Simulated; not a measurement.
Gas equilibrium in the Si-H-Cl system over solid silicon: deposition, etching and selectivity: one step, computed by a small program.

Ideal gas over pure silicon; species H2, HCl, SiCl4, SiHCl3, SiH2Cl2, SiCl2; Cl2 and SiH4 are negligible. Pressures in bar.

Task: Deposition or etching. (Si/Cl) in equilibrium = sum of silicon species/(sum c p). Yield = 1 - (Si/Cl)eq/(Si/Cl)feed: positive for deposition, negative for etching. The feed is at the boundary when y_s/(Cl per H2) equals the equilibrium ratio.

Inputs (values chosen for the exercise, modelled on the Si-H-Cl system): temperature T = 1000 K.

Silicon source: SiH2Cl2.

partial pressures (bar): H2 0.9638393, HCl 0.006097870, SiCl4 0.01311250, SiHCl3 0.01543527, SiH2Cl2 0.001419026, SiCl2 9.600248e-05

Si/Cl in the feed = 0.4529915

Give: Si/Cl in equilibrium; equilibrium yield; share of chlorine as HCl.

Result:

Si/Cl in equilibrium = 0.2787

equilibrium yield = 0.3848

share of chlorine as HCl = 0.05652

Up to 38 % of the silicon fed can deposit. Caution: at this temperature surface kinetics limit the rate, and the equilibrium yield only bounds the size of the real one.

Timing: the run behind this took 0.16 s of wall time on one thread of Intel Xeon at 2.3 GHz. The host was shared with other jobs, which can slow a run.
